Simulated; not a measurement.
# From one set of inputs to another, one input at a time

Model: transient enhanced diffusion after implantation: plus-n interstitials, dissolving clusters and loss to the surface. Computed by a small Python program. Command: `OMP_NUM_THREADS=1 python calculate.py 3024939 3024940 out.jsonl ted ladder`. One thread of a shared host (Intel(R) Xeon(R) Processor @ 2.30GHz), about 0.01 s of CPU time with the checks.

The implant leaves n Q interstitials in clusters at depth R_p. While clusters last they hold the free interstitials at a supersaturation S = C_I/C_I*; interstitials drain to the surface, and the part f_I of the dopant diffusion that uses interstitials speeds up in proportion to S.

The inputs printed are set A. Set A is modelled on indium in silicon; the values taken over come from a set modelled on arsenic in silicon. Inputs not listed in the table keep their values of set A, so the rows need not describe a real material.

Inputs (values chosen for the exercise, modelled on indium in silicon): dopant prefactor D0 = 0.678 cm^2/s; dopant activation energy E = 3.6 eV; interstitial share f_I of the diffusion = 0.8; prefactor of D_I C_I* = 1.9e+26 1/(cm s); activation energy of D_I C_I* = 4.95 eV; prefactor S0 of the supersaturation = 8.8e-05; energy E_S of the supersaturation = 1.69 eV; implant dose Q = 1.3e+14 1/cm^2; interstitials kept per ion n = 2; depth of the damage R_p = 33 nm; surface recombination length L_s = 1.6 nm; starting width of the dopant profile sigma_0 = 3.1 nm; anneal (peak) temperature T = 1000 C; hold time t = 3500 s.

Anneal: isothermal.

Constants: k_B = 8.617333262e-05 eV/K.

Method:
- D* = D0 exp(-E/(k_B T)); D_I C_I* = P0 exp(-E_I/(k_B T)); S = 1 + S0 exp(E_S/(k_B T)); flux to the surface J = D_I C_I* (S - 1)/(R_p + L_s); D/D* = f_I S + (1 - f_I)/S, taking vacancies as depleted to 1/S. 1 nm = 1e-7 cm.
- Temperatures in kelvin are T(C) + 273.15.
- The clusters last tau = n Q/J. If they dissolve fully at this T, the extra budget is (D/D* - 1) D* tau.
- Isothermal: T is constant for the time t. Integrate dN/dt = -J while N > 0 from N = n Q, and d(Dt)/dt = D* (D/D*) while N > 0, D* afterwards; sigma^2 = sigma_0^2 + 2 (Dt).

Each row keeps all changes above it:
```
input moved                                                                                                              from               to  final width sigma (nm)  duration tau (s)  enhancement D/D*
set A                                                                                                                       -                -                   52.80           0.43207            345.51
depth of the damage R_p (nm)                                                                                               33               53                   53.42           0.68183            345.51
anneal (peak) temperature T (C)                                                                                          1000             1100                  170.75           0.07832            113.07
hold time t (s)                                                                                                          3500             2400                  141.49           0.07832            113.07
dopant prefactor D0 (cm^2/s) and dopant activation energy E (eV) and interstitial share f_I of the diffusion  0.678, 3.6, 0.8  10.7, 4.02, 0.4                   95.23           0.07832             56.54
prefactor of D_I C_I* (1/(cm s)) and activation energy of D_I C_I* (eV)                                         1.9e+26, 4.95    2.1e+26, 4.92                   95.20           0.05499             56.54
surface recombination length L_s (nm)                                                                                     1.6               27                   95.23           0.08058             56.54
starting width of the dopant profile sigma_0 (nm)                                                                         3.1               19                   97.06           0.08058             56.54
```

Final width sigma goes from 52.8 to 97.1, a factor 1.84 in all. The largest single move comes from anneal (peak) temperature T (a factor 3.20), and dopant prefactor D0 with dopant activation energy E with interstitial share f_I of the diffusion works against it (a factor 0.673). Duration tau goes from 0.432 to 0.0806, a factor 0.186 in all. The largest single move comes from anneal (peak) temperature T (a factor 0.115), and depth of the damage R_p works against it (a factor 1.58). Enhancement D/D* goes from 346 to 56.5, a factor 0.164 in all. The largest single move comes from anneal (peak) temperature T (a factor 0.327). The single moves hold for this order of the switches; the total does not depend on the order.

Caution (all rows): at doses this high heavy ions amorphise the silicon, boron forms immobile clusters with interstitials, and loops may form; each changes the number of interstitials released. Caution (all rows): a constant S is a simplification: real clusters ripen, so S falls during the anneal; extrinsic diffusion, dopant clustering and the effect of the surface on the dopant profile are ignored.

Extremes, crossings and ranges named in words are read from the listed rows.
